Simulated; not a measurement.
Changing the surface velocity S: carrier lifetime from Shockley-Read-Hall, radiative, Auger and surface recombination. Computed by a small Python program. Command: `OMP_NUM_THREADS=1 python calculate.py 3005174 3005175 out.jsonl lifetime sweep`. One thread of a shared host (Intel(R) Xeon(R) Processor @ 2.30GHz), about 0.01 s of CPU time with the checks.

Energies are counted from the top of the valence band. Boltzmann statistics, full ionisation, and equal excess densities of electrons and holes.

Inputs (values chosen for the exercise, with bands modelled on GaP): gap E_g = 2.28 eV; electron mass m_e = 0.517 m_0; valleys M_c = 3; hole mass m_h = 0.8 m_0; temperature T = 300 K; doping N = 1.5e+16 cm^-3; trap level E_t = 1.01 eV; trap density N_t = 2.9e+13 cm^-3; electron cross-section sigma_n = 7.4e-14 cm^2; hole cross-section sigma_p = 6.7e-14 cm^2; radiative coefficient B = 1.1e-14 cm^3/s; Auger coefficient C_n = 1e-31 cm^6/s; Auger coefficient C_p = 4.6e-31 cm^6/s; excess density dn = 3.5e+12 cm^-3; generation rate G = 1e+21 cm^-3 s^-1; diffusion coefficient D = 2.1 cm^2/s; thickness W = 8.9 micrometre.

Doping: p-type. Surface term: two equal surfaces.

Constants: m_0 = 9.1093837015e-31 kg; k_B = 1.380649e-23 J/K; h = 6.62607015e-34 J s; k_B = 8.617333262e-05 eV/K.

Method:
- N_c = 2 M_c (2 pi m_e k_B T/h^2)^(3/2) and N_v = 2 (2 pi m_h k_B T/h^2)^(3/2), masses in units of m_0.
- n_i = sqrt(N_c N_v) exp(-E_g/2 k_B T); majority density N/2 + sqrt(N^2/4 + n_i^2), minority density n_i^2 over it.
- v = sqrt(3 k_B T/m) with m_e or m_h; tau_n0 = 1/(sigma_n v_n N_t), tau_p0 = 1/(sigma_p v_p N_t); n1 = N_c exp(-(E_g - E_t)/k_B T), p1 = N_v exp(-E_t/k_B T).
- The slowest diffusion mode has x tan x = S W/(2 D) with 0 < x < pi/2 (bisection), and tau_s = W^2/(4 x^2 D). The common approximation is W/(2 S) + W^2/(pi^2 D).
- With n = n_0 + dn, p = p_0 + dn and U/dn = 1/tau: (n p - n_i^2)/dn = n_0 + p_0 + dn = s; 1/tau_SRH = s/[tau_p0 (n + n1) + tau_n0 (p + p1)]; 1/tau_rad = B s; 1/tau_Aug = (C_n n + C_p p) s; the rates add, with 1/tau_s.
- Radiative efficiency = tau_eff/tau_rad; effective diffusion length = sqrt(D tau_eff).
- dn solves dn/tau_eff(dn) = G (60 bisections in ln dn between 1e-2 and 1e22 cm^-3); the splitting of the quasi-Fermi levels is k_B T ln(n p/n_i^2).

One run for each value:
```
surface velocity S (cm/s)  tau_s (s)  effective lifetime at dn (s)  quasi-Fermi splitting under G (eV)      x
1.00e+00                   4.450e-04                     2.869e-08                               1.740  0.015
1.00e+01                   4.453e-05                     2.868e-08                               1.740  0.046
1.00e+02                   4.481e-06                     2.851e-08                               1.740  0.145
1.00e+03                   4.769e-07                     2.707e-08                               1.739  0.445
1.00e+04                   7.877e-08                     2.103e-08                               1.732  1.094
1.00e+05                   4.190e-08                     1.703e-08                               1.727  1.500
1.00e+06                   3.858e-08                     1.646e-08                               1.726  1.563
1.00e+07                   3.825e-08                     1.640e-08                               1.726  1.570
```

Over the rows, tau_s (s) falls from 4.45e-4 to 3.83e-8 (exponent d ln y / d ln x -1.00 between the first rows and -0.0037 between the last); effective lifetime at dn (s) falls from 2.87e-8 to 1.64e-8 (exponent d ln y / d ln x -2.5e-4 between the first rows and -0.0016 between the last); quasi-Fermi splitting under G (eV) falls from 1.740 to 1.726. tau_s goes from W/2S at small S to the diffusion limit W^2/(pi^2 D) = 3.82e-8 s.

Caution (rows 100000, 1.00e6, 1.00e7): the layer is thicker than two bulk diffusion lengths: adding 1/tau_s describes the late decay, and understates the surface loss in a steady state.

Extremes, crossings and ranges named in words are read from the listed rows.
